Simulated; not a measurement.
Inputs raised by 5 %, one at a time: silicon, its oxide and volatile SiO: active and passive oxidation, oxide removal in vacuum and hydrogen. Computed by a small Python program. Command: `OMP_NUM_THREADS=1 python calculate.py 3010812 3010813 out.jsonl sioeq sens`. One thread of a shared host (Intel(R) Xeon(R) Processor @ 2.30GHz), about 0.01 s of CPU time with the checks.

Ideal gases, pure solids, standard pressure 1e5 Pa; N_Si = 49.9 atoms/nm^3, N_ox = 22.1 SiO2/nm^3, masses SiO 44.085 u and O2 31.998 u.

Inputs (values chosen for the exercise, modelled on the Si-O-H system):
```
quantity                                             value       unit
dH of Si + SiO2 -> 2 SiO(g)                          680.4     kJ/mol
dS of Si + SiO2 -> 2 SiO(g)                            331  J/(mol K)
temperature T                                         1050          K
total pressure p                                     10000         Pa
oxidant fraction y                                     3.9        ppm
gas diffusivity of the oxidant at 273 K and 1e5 Pa    0.23     cm^2/s
diffusivity ratio D(SiO)/D(oxidant)                   0.67          -
boundary layer delta                                  0.47         cm
oxide thickness d                                      1.6         nm
evaporation coefficient alpha of SiO                0.0024          -
```

Ambient: O2 in an inert gas.

Constants: R = 8.314462618 J/(mol K); u = 1.6605390666e-27 kg; k_B = 1.380649e-23 J/K.

Method:
- At the Si/SiO2 contact p_eq(SiO) = 1e5 Pa x exp[-(dH - T dS)/(2 R T)]. Free evaporation: flux = alpha p_eq/sqrt(2 pi M k_B T); two SiO remove one SiO2, so the oxide thins at flux/(2 N_ox).
- Wagner's model: across one boundary layer the oxidant flows in and SiO out, 2 Si + O2 -> 2 SiO, so p_SiO(surface) = 2 p_ox/ratio of diffusivities. Oxide forms when this reaches p_eq: p_c = (1/2) [D(SiO)/D(ox)] p_eq. D = D0 (T/273)^1.75 (1e5/p); etch rate when active = 2 D p_ox/(delta k_B T N_Si). The oxidant pressure at the surface is taken as zero.
- p_ox = y p.

Runs; columns: (1) input moved; (2) from; (3) to; (4) p_eq(SiO) (Pa); (5) critical pressure p_c (Pa); (6) temperature above which the surface stays bare (K); (7) time to remove the oxide in vacuum (s):
```
(1)                                                             (2)      (3)        (4)        (5)     (6)     (7)
base run                                                          -        -  0.0005260  0.0001762  1218.9  4574.6
dS of Si + SiO2 -> 2 SiO(g) (J/(mol K))                         331   347.55  0.0014230  0.0004767  1183.8  1690.9
temperature T (K)                                              1050   1102.5  0.0033640  0.0011270  1218.9   732.9
total pressure p (Pa)                                         10000    10500  0.0005260  0.0001762  1220.7  4574.6
boundary layer delta (cm)                                      0.47   0.4935  0.0005260  0.0001762  1218.9  4574.6
evaporation coefficient alpha of SiO                         0.0024  0.00252  0.0005260  0.0001762  1218.9  4356.8
oxide thickness d (nm)                                          1.6     1.68  0.0005260  0.0001762  1218.9  4803.4
gas diffusivity of the oxidant at 273 K and 1e5 Pa (cm^2/s)    0.23   0.2415  0.0005260  0.0001762  1218.9  4574.6
```

Exponents ln(y'/y) / ln(x'/x); columns: (1) input; (2) p_eq(SiO); (3) critical pressure p_c; (4) temperature above which the surface stays bare; (5) time to remove the oxide in vacuum:
```
(1)                                                    (2)     (3)     (4)      (5)
dS of Si + SiO2 -> 2 SiO(g)                         20.399  20.399  -0.599  -20.399
temperature T                                       38.033  38.033   0.000  -37.533
total pressure p                                     0.000   0.000   0.030    0.000
boundary layer delta                                 0.000   0.000   0.000    0.000
evaporation coefficient alpha of SiO                 0.000   0.000   0.000   -1.000
oxide thickness d                                    0.000   0.000   0.000    1.000
gas diffusivity of the oxidant at 273 K and 1e5 Pa   0.000   0.000   0.000    0.000
```

Among the inputs moved here: p_eq(SiO) answers most in size to temperature T (exponent +38.033), next to dS of Si + SiO2 -> 2 SiO(g) (+20.399); its exponent is below 0.0005 for total pressure p, boundary layer delta, evaporation coefficient alpha of SiO, oxide thickness d, gas diffusivity of the oxidant at 273 K and 1e5 Pa. Critical pressure p_c answers most in size to temperature T (exponent +38.033), next to dS of Si + SiO2 -> 2 SiO(g) (+20.399); its exponent is below 0.0005 for total pressure p, boundary layer delta, evaporation coefficient alpha of SiO, oxide thickness d, gas diffusivity of the oxidant at 273 K and 1e5 Pa. Its exponent 0.000 in boundary layer delta: both species cross the same layer. Temperature above which the surface stays bare answers most in size to dS of Si + SiO2 -> 2 SiO(g) (exponent -0.599), next to total pressure p (+0.030); its exponent is below 0.0005 for temperature T, boundary layer delta, evaporation coefficient alpha of SiO, oxide thickness d, gas diffusivity of the oxidant at 273 K and 1e5 Pa. Time to remove the oxide in vacuum answers most in size to temperature T (exponent -37.533), next to dS of Si + SiO2 -> 2 SiO(g) (-20.399); its exponent is below 0.0005 for total pressure p, boundary layer delta, gas diffusivity of the oxidant at 273 K and 1e5 Pa.

Caution (all rows): real oxides go by voids that nucleate and spread, which takes longer than uniform thinning.

Extremes, crossings and ranges named in words are read from the listed rows.
